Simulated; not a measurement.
Sublimation growth of silicon carbide: vapour species, transport through an inert gas, growth rate and heat balance: one step, computed by a small program.

One-dimensional transport from source to seed; both surfaces are in equilibrium with SiC and carbon. Silicon is in excess in the vapour, so the carbon flux sets the growth. Molar volume of SiC 12.47 cm^3/mol; masses 28.09, 68.18 and 52.11 g/mol for Si, Si2C and SiC2.

Question. Vapour at seed and source. log10(p_i/Pa) = A_i - B_i/T. Si/C = (p_Si + 2 p_Si2C + p_SiC2)/(p_Si2C + 2 p_SiC2); the carbon carried is p_Si2C + 2 p_SiC2.

Inputs (values chosen for the exercise, of the order of those over SiC in contact with graphite):
```
quantity                      value  unit
A(Si)                          12.8     -
B(Si)                         27480     K
A(Si2C)                       14.89     -
B(Si2C)                       34150     K
A(SiC2)                       15.16     -
B(SiC2)                       34010     K
seed temperature T             2480     K
source less seed temperature     99     K
```

Give: pressures at the seed; pressures at the source; Si/C in the vapour at the seed; total at the source; ratio of carbon carried, source over seed.

Answer.

pressures at the seed (Pa): Si 52.40, Si2C 13.18, SiC2 27.94

pressures at the source (Pa): Si 139.5, Si2C 44.5, SiC2 93.9

Si/C in the vapour at the seed = 1.545

total at the source = 278.0 Pa

ratio of carbon carried, source over seed = 3.364

Si is the main species at the seed.
